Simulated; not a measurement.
# Worked calculation: thin film between two gates, subbands and threshold shift from confinement

Computed by a small program: `OMP_NUM_THREADS=1 python calculate.py 2350120 2350121 out.jsonl`, one thread of a shared Intel Xeon 2.30GHz, about 0.03 s for the whole run. Printed values are rounded.

Undoped body with a flat potential across it, hard walls, transport along x. One isotropic valley (g = 1, mx = my = mz = me). Non-parabolicity enters the subband edges through E (1 + al E) = gamma, so E = 2 gamma/(1 + sqrt(1 + 4 al gamma)); motion within a subband is taken as parabolic with the band-edge mass. Energies are counted from the bulk band edge.

Parameters, values chosen for the exercise; masses close to those of GaN:
- T = 300 K (temperature)
- me = 0.201 m0 (mass at the band edge)
- al = 0.2 1/eV (non-parabolicity)
- t = 7.9 nm (film thickness (along z))
- dl = 0.2 nm (widening of the box by penetration into the insulator)

Constants: q = 1.602176634e-19 C, kB = 1.380649e-23 J/K, hbar = 1.054571817e-34 J s, m0 = 9.1093837015e-31 kg, Vt = kB T/q, hbar^2/(2 m0) = 0.0380998212 eV nm^2. Results are converted to the units shown.

## Lowest subbands

gamma = C (pi k/(t + dl))^2/mz, C = hbar^2/(2 m0). List the 5 lowest, labelled by quantum numbers, with degeneracy g and N_k: N_k = g sqrt(mx my) m0 kB T/(pi hbar^2).

E_k, subband 1 to 5 (eV): [0.0283531, 0.111566, 0.244654, 0.420807, 0.632768]
g, subband 1 to 5: [1, 1, 1, 1, 1]
N_k, subband 1 to 5 (cm^-2): [2.17064e12, 2.17064e12, 2.17064e12, 2.17064e12, 2.17064e12]

## Threshold shift

Each subband has N_k = g sqrt(mx my) m0 kB T/(pi hbar^2); without degeneracy n = exp(EF/Vt) sum N_k exp(-E_k/Vt). Classical value Nc times t, Nc = sum over valleys of 2 g (m m0 kB T/(2 pi hbar^2))^1.5 with m = (mx my mz)^(1/3). Threshold shift dVT = Vt ln(classical value/sum N_k exp(-E_k/Vt)). Use the subbands listed.

shares, subband 1 to 5 (%): [96.1322, 3.8455, 0.0223, 0.0000, 0.0000]
sum N_k exp(-E_k/Vt) = 7.54062e11 cm^-2
Nc = 2.26134e18 cm^-3
classical value = 1.78646e12 cm^-2
dVT = 22.2978 mV

With all subbands dVT = 22.30 mV. The lowest edge lies at 28.4 meV; dVT is smaller than that, since sum N_k exp(-(E_k - E_1)/Vt) exceeds the classical value.
